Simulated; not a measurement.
p-channel MOS with a buried SiGe layer: buried and surface channels: two steps of the calculation.

Gate, insulator, undoped silicon cap (tc), undoped SiGe layer (tw), n-type body with full ionisation. One permittivity for all semiconductor layers. u is the upward band bending at the top of the SiGe layer, where the buried holes p2 sit as a sheet; the surface holes p1 sit at the insulator. Each sheet is one two-dimensional band: p = D Vt ln(1 + exp(eta)), D = m m0 q/(pi hbar^2). E0 = Eg - Vt ln(Nc/Nd) is the height of the Fermi level above the valence edge in the neutral body. Cox = eps0 eox/tox.

Values chosen for this exercise; band and dielectric values close to those of silicon: temperature T = 350 K; band gap Eg = 1.12 eV; relative permittivity eps_r = 11.5; conduction-band density of states at T Nc = 3.54e19 cm^-3; relative permittivity of the gate insulator (close to silicon dioxide) eox = 3.9; insulator thickness tox = 6 nm; donor density of the body below the channel Nd = 1.2e18 cm^-3; flat-band voltage Vfb = 0.44 V; germanium fraction of the buried layer x = 0.29; valence-band offset per unit of x kv = 0.71 eV; silicon cap thickness tc = 1.4 nm; thickness of the SiGe layer tw = 7.6 nm; density-of-states mass of holes at the surface m1 = 0.54 m0; density-of-states mass of holes in the SiGe m2 = 0.21 m0; hole mobility at the surface u1 = 63 cm^2/(V s); hole mobility in the SiGe u2 = 230 cm^2/(V s); quantisation energy, taken equal in both channels Eq = 0.05 eV; gate voltage Vg = -1.34 V.

Constants: q = 1.602176634e-19 C, kB = 1.380649e-23 J/K, hbar = 1.054571817e-34 J s, m0 = 9.1093837015e-31 kg, Vt = kB T/q, eps0 = 8.8541878128e-14 F/cm where lengths are in cm. Results are converted to the units shown.

Problem 1. New u. Depletion below the SiGe: u - Vt = q Nd W^2/(2 eps0 eps_r) + q Nd W tw/(eps0 eps_r); N_dep = Nd W; eta2 = (u + kv x - Eq - E0)/Vt; us = u + q (N_dep + p2) tc/(eps0 eps_r); eta1 = (us - Eq - E0)/Vt; Vg = Vfb - us - q (N_dep + p1 + p2)/Cox. Newton step u(new) = u - (Vg(u) - Vg)/s, s = dVg/du by central differences over 1e-6 V.

u after iteration 1 = 0.81919299 V

Give: W; N_dep; p2; us; p1; Vg(u); s; u after iteration 2.

Solution 1.

W = 22.292 nm
N_dep = 2.6750e12 cm^-2
p2 = 5.7274e11 cm^-2
us = 0.89074 V
p1 = 1.9087e10 cm^-2
Vg(u) = -1.3602 V
s = -7.0186
u after iteration 2 = 0.81632 V

Problem 2. Hole sheets and mean mobility. Share p2/(p1 + p2); mean mobility (u1 p1 + u2 p2)/(p1 + p2); field in the cap q (N_dep + p2)/(eps0 eps_r).

converged u = 0.81622578 V

Find: p2; p1; share in the SiGe; mean mobility; field in the cap; drop across the cap.

Solution 2.

p2 = 5.2404e11 cm^-2
p1 = 1.6620e10 cm^-2
share in the SiGe = 96.926 %
mean mobility = 224.87 cm^2/(V s)
field in the cap = 0.50237 MV/cm
drop across the cap = 0.070332 V

The drop across the cap is 0.342 of the offset kv x = 0.206 eV, so the surface is the shallower well for holes.

Range of the model: Fixed quantisation energies and sheet charges are rough: real levels rise with the field, and thin caps let the two channels merge.

Computed by a small program: `OMP_NUM_THREADS=1 python calculate.py 2042156 2042157 out.jsonl`, one thread of a shared Intel Xeon 2.30GHz, about 0.03 s for the whole run.
